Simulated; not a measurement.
# p-channel MOS with a buried SiGe layer: buried and surface channels, step by step

Computed by a small program: `OMP_NUM_THREADS=1 python calculate.py 2042056 2042057 out.jsonl`, one thread of a shared Intel Xeon 2.30GHz, about 0.02 s for the whole run. Printed values are rounded.

Gate, insulator, undoped silicon cap (tc), undoped SiGe layer (tw), n-type body with full ionisation. One permittivity for all semiconductor layers. u is the upward band bending at the top of the SiGe layer, where the buried holes p2 sit as a sheet; the surface holes p1 sit at the insulator. Each sheet is one two-dimensional band: p = D Vt ln(1 + exp(eta)), D = m m0 q/(pi hbar^2). E0 = Eg - Vt ln(Nc/Nd) is the height of the Fermi level above the valence edge in the neutral body. Cox = eps0 eox/tox.

Parameters, values chosen for the exercise; band and dielectric values close to those of silicon: temperature T = 300 K; band gap Eg = 1.12 eV; relative permittivity eps_r = 11.8; conduction-band density of states at T Nc = 2.81e19 cm^-3; relative permittivity of the gate insulator (close to zirconium oxide) eox = 25.4; insulator thickness tox = 3 nm; donor density of the body below the channel Nd = 4.9e16 cm^-3; flat-band voltage Vfb = 0.4 V; germanium fraction of the buried layer x = 0.33; valence-band offset per unit of x kv = 0.77 eV; silicon cap thickness tc = 2.5 nm; thickness of the SiGe layer tw = 6.9 nm; density-of-states mass of holes at the surface m1 = 0.56 m0; density-of-states mass of holes in the SiGe m2 = 0.24 m0; hole mobility at the surface u1 = 75 cm^2/(V s); hole mobility in the SiGe u2 = 140 cm^2/(V s); quantisation energy, taken equal in both channels Eq = 0.07 eV; gate voltage Vg = -1.11 V.

Constants: q = 1.602176634e-19 C, kB = 1.380649e-23 J/K, hbar = 1.054571817e-34 J s, m0 = 9.1093837015e-31 kg, Vt = kB T/q, eps0 = 8.8541878128e-14 F/cm where lengths are in cm. Results are converted to the units shown.

Range of the model: Fixed quantisation energies and sheet charges are rough: real levels rise with the field, and thin caps let the two channels merge.

## Starting value

u = 0.81 V.

u at the start = 0.81 V

## Iteration 1: new u

Depletion below the SiGe: u - Vt = q Nd W^2/(2 eps0 eps_r) + q Nd W tw/(eps0 eps_r); N_dep = Nd W; eta2 = (u + kv x - Eq - E0)/Vt; us = u + q (N_dep + p2) tc/(eps0 eps_r); eta1 = (us - Eq - E0)/Vt; Vg = Vfb - us - q (N_dep + p1 + p2)/Cox. Newton step u(new) = u - (Vg(u) - Vg)/s, s = dVg/du by central differences over 1e-6 V.

W = 137.7342 nm
N_dep = 6.748975e11 cm^-2
p2 = 4.370969e12 cm^-2
us = 1.003444 V
p1 = 2.125806e12 cm^-2
Vg(u) = -0.7567185 V
s = -12.05261
u after iteration 1 = 0.8393116 V

## Iteration 2: new u

As before.

W = 140.4066 nm
N_dep = 6.879922e11 cm^-2
p2 = 6.961799e12 cm^-2
us = 1.132583 V
p1 = 2.507706e13 cm^-2
Vg(u) = -1.432027 V
s = -29.23192
u after iteration 2 = 0.8282953 V

## Iteration 3: new u

As before.

W = 139.4079 nm
N_dep = 6.830988e11 cm^-2
p2 = 5.949540e12 cm^-2
us = 1.082572 V
p1 = 1.391938e13 cm^-2
Vg(u) = -1.121813 V
s = -26.53706
u after iteration 3 = 0.8278502 V

## Course of the iteration

Stop when the step is below 1e-10 V, or after 40 iterations.

Course of the iteration:

| iteration | u before the step (V) | step (V) |
|---|---|---|
| 1 | 0.81 | 0.0293 |
| 2 | 0.8393116 | -0.0110 |
| 3 | 0.8282953 | -4.45e-4 |
| 4 | 0.8278502 | -1.64e-6 |
| 5 | 0.8278485 | -2.32e-11 |

Converged in 5 iterations.

## Hole sheets and mean mobility

converged u = 0.8278485 V

Depletion below the SiGe: u - Vt = q Nd W^2/(2 eps0 eps_r) + q Nd W tw/(eps0 eps_r); N_dep = Nd W; eta2 = (u + kv x - Eq - E0)/Vt; us = u + q (N_dep + p2) tc/(eps0 eps_r); eta1 = (us - Eq - E0)/Vt; Vg = Vfb - us - q (N_dep + p1 + p2)/Cox. Share p2/(p1 + p2); mean mobility (u1 p1 + u2 p2)/(p1 + p2); field in the cap q (N_dep + p2)/(eps0 eps_r).

p2 = 5.909291e12 cm^-2
p1 = 1.350054e13 cm^-2
share in the SiGe = 30.44484 %
mean mobility = 94.78915 cm^2/(V s)
field in the cap = 1.010903 MV/cm
drop across the cap = 0.2527257 V

The drop across the cap is 0.995 of the offset kv x = 0.254 eV, so the surface is the shallower well for holes.
